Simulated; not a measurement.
Virtual-crystal alloy A(1-x)B(x) in sp3s* tight binding: sweeps and comparisons. A value that a table varies takes the place of the one given here.

sp3s* tight binding, nearest neighbours only: anion (a) at 0, cation (c) at a/4 (1,1,1), orbitals s, px, py, pz, s* on each; k in units of 2 pi/a. With phases e_j = exp(i (pi/2) k.n_j) for n = (1,1,1), (1,-1,-1), (-1,1,-1), (-1,-1,1): g0 = (e1+e2+e3+e4)/4, g1 = (e1+e2-e3-e4)/4, g2 = (e1-e2+e3-e4)/4, g3 = (e1-e2-e3+e4)/4. The diagonal holds the levels Esa, Epa, Exa (s*) and Esc, Epc, Exc. Anion-cation block: <sa|sc> = Vss g0; <sa|xc> = Vsapc g1; <xa|sc> = -Vscpa g1; <xa|xc> = Vxx g0; <xa|yc> = <ya|xc> = Vxy g3, <xa|zc> = <za|xc> = Vxy g2, <ya|zc> = <za|yc> = Vxy g1; <s*a|xc> = Vxapc g1; <xa|s*c> = -Vpaxc g1; y and z take g2 and g3 in place of g1; s-s* and s*-s* vanish.

Virtual crystal: a(x) = (1 - x) aA + x aB (Vegard); the six levels are averaged linearly; the seven couplings follow Harrison's rule, V(x) a(x)^2 = (1 - x) V_A aA^2 + x V_B aB^2. No spin-orbit coupling and no disorder. Gaps are measured from the top of the valence band at Gamma; the Delta value is the minimum on (kx,0,0) for kx from 0.5 to 1.

Parameters, chosen for this exercise (A near a published set for GaAs, B for InAs; such sets place X and L only to about 0.5 eV; not measured data): aA = 5.654 angstrom (lattice constant of A); aB = 6.059 angstrom (of B); pA = (-8.316, 1.04, -2.661, 3.67, 8.618, 6.754, -6.446, 1.948, 5.093, 4.473, 5.761, 4.835, 4.825) eV (order Esa, Epa, Esc, Epc, Exa, Exc, Vss, Vxx, Vxy, Vsapc, Vscpa, Vxapc, Vpaxc); pB = (-9.545, 0.912, -2.721, 3.728, 7.411, 6.742, -5.616, 1.834, 4.473, 3.042, 5.451, 3.364, 3.905) eV (the same for B); x = 0.42 (fraction of B).

## Gaps across the alloy

Bowing b from E(x) = (1 - x) E(0) + x E(1) - b x (1 - x), taken at x = 0.5.

Gaps (eV):
```
x      a (angstrom)   Gamma   Delta       L
0.000        5.6540  1.5457  2.0400  1.6745
0.125        5.7046  1.3900  2.0572  1.6192
0.250        5.7553  1.2391  2.0791  1.5693
0.375        5.8059  1.0930  2.1054  1.5245
0.500        5.8565  0.9516  2.1357  1.4849
0.625        5.9071  0.8147  2.1695  1.4502
0.750        5.9577  0.6823  2.2066  1.4202
0.875        6.0084  0.5542  2.2465  1.3949
1.000        6.0590  0.4304  2.2889  1.3739
```

bowing (eV): Gamma 0.146, Delta 0.115, L 0.157

The lowest valley is Gamma throughout. The bowing is +0.146 (Gamma), +0.115 (Delta) and +0.157 eV (L); a positive value means that the gap sags below the straight line. The virtual crystal leaves out the part of the bowing that comes from disorder and bond relaxation, and this model places the Delta and L valleys only roughly, so crossings, or their absence, can differ from those of the real alloy.

## Two ways to average the couplings

The gaps with the 1/a^2 rule and with a plain linear average of all thirteen parameters.

Gaps (eV):
```
x      Gamma   Delta       L  Gamma, linear  Delta, linear  L, linear
0.10  1.4207  2.0534  1.6299         1.4285         2.0473     1.6311
0.25  1.2391  2.0791  1.5693         1.2550         2.0657     1.5712
0.50  0.9516  2.1357  1.4849         0.9720         2.1161     1.4859
0.75  0.6823  2.2066  1.4202         0.6970         2.1908     1.4199
0.90  0.5291  2.2548  1.3903         0.5360         2.2469     1.3898
```

At x = 0.5 the two rules differ by -20.4 (Gamma), +19.6 (Delta) and -1.0 meV (L), with lattice constants 7.16 % apart: in terms of bowing, b = 4 times the sag at x = 0.5, the rule adds +0.082, -0.078 and +0.004 eV. The ends x = 0 and 1 are the same under both rules.

## Composition and lattice constants

Gaps of the alloy. Each row changes one parameter from the base and keeps the others.

Results:
```
case                 gap Gamma (eV)  gap Delta (eV)  gap L (eV)  kx of the Delta minimum
base                         1.0416          2.1159      1.5097                    1.000
x = 0.37                     1.0988          2.1043      1.5262                    1.000
aA = 5.767 angstrom          1.0457          2.1106      1.5093                    1.000
aB = 5.938 angstrom          1.0458          2.1105      1.5093                    1.000
```

The largest shifts from the base row, up to three for each result and ties (the steps differ in size, so this ranks the rows, not the parameters). gap Gamma (eV): x +0.0572, aB +0.0042, aA +0.0041. gap Delta (eV): x -0.0116, aB -0.0054, aA -0.0053. gap L (eV): x +0.0165, aB -0.0003, aA -0.0003. kx of the Delta minimum: unchanged at the printed digits by x, aA and aB. The lattice constants enter only through the weights of the couplings.

A small program: `OMP_NUM_THREADS=1 python calculate.py 1481652 1481653 out.jsonl`; about 0.06 s, one thread, shared Intel(R) Xeon(R) Processor @ 2.30GHz.
